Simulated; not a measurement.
Inside a calculation: Schottky barriers and band offsets from neutrality levels. Values are carried at full precision from step to step, so a last printed digit may differ when a step is redone from the rounded ones.

Pinning factor S = 1/(1 + 0.1 (eps - 1)^2); depth of the neutrality level below vacuum PhiN = chi + Eg - EN. Barrier for electrons phi_n = S (WM - PhiN) + (PhiN - chi), for holes phi_p = Eg - phi_n; effective work function PhiN + S (WM - PhiN).

Constants: e^2/(4 pi eps0) = 14.39964547 eV angstrom.

Values chosen for the exercise: Eg1 = 1.43 eV (gap of material 1, near GaAs); chi1 = 4.18 eV (its electron affinity); eps1 = 10.56 (its optical dielectric constant); EN1 = 0.52 eV (its neutrality level above the valence top); WM = 4.67 eV (work function of a metal); Eg2 = 6.96 eV (gap of material 2, near Al2O3); chi2 = 1.56 eV (its electron affinity); eps2 = 3.17 (its optical dielectric constant); EN2 = 4.11 eV (its neutrality level above the valence top); dl = 3 angstrom (width of the interface dipole layer); ei = 1 (its dielectric constant).

## Barrier of a metal contact

Compare with the Schottky-Mott value WM - chi (S = 1) and full pinning (S = 0).

S = 0.0986
PhiN = 5.090 eV
phi_n = 0.869 eV
phi_p = 0.561 eV
phi_n for S = 1 and S = 0 (eV): 0.490  0.910

The barrier lies 10 % of the way from the pinned to the Schottky-Mott value.

## Band offsets of two materials

Offset of the conduction edges, dEc = Ec(2) - Ec(1) = (chi1 - PhiN1) - (chi2 - PhiN2) + S (PhiN1 - PhiN2), PhiN = chi + Eg - EN, S = 1/(1 + 0.1 (eps - 1)^2) of the material with the wider gap; dEv = Ev(1) - Ev(2) = Eg2 - Eg1 - dEc.

Compare with the affinity rule (S = 1) and aligned neutrality levels (S = 0).

PhiN1, PhiN2 (eV): 5.090  4.410

S = 0.6799
dEc = 2.402 eV
dEv = 3.128 eV
dEc for S = 1 and S = 0 (eV): 2.620  1.940

As a gate insulator on material 1, material 2 should offer 1 eV at each edge; it does at both (smaller barrier 2.40 eV, for electrons).

## The density of gap states that S implies

S and PhiN are those of material 1, from the metal contact. In the picture of a dipole layer, S = 1/(1 + 4 pi (e^2/4 pi eps0) D dl/ei) with D states per area and energy. The charge in the gap states is D (WM - PhiN) S electrons missing per area, and the dipole step is (1 - S)(WM - PhiN). 1 angstrom^-2 = 1e16 cm^-2.

D = 1.684e+14 1/(cm^2 eV)
electrons missing from the gap states (negative: in excess) = -6.97e+12 cm^-2
dipole step = -0.379 eV

A surface holds about 1e15 atoms per cm^2, so 0.7 % of an electron per atom makes this step.

## Checks

- Offset for S = 1 against the difference of the affinities (eV): both 2.620.

Computed by a small Python program: `OMP_NUM_THREADS=1 python calculate.py 1851060 1851061 out.jsonl` (the numbers bound the seed that draws the inputs); one thread of a shared host (Intel(R) Xeon(R) Processor @ 2.30GHz), about 0.01 s for the whole set of steps.
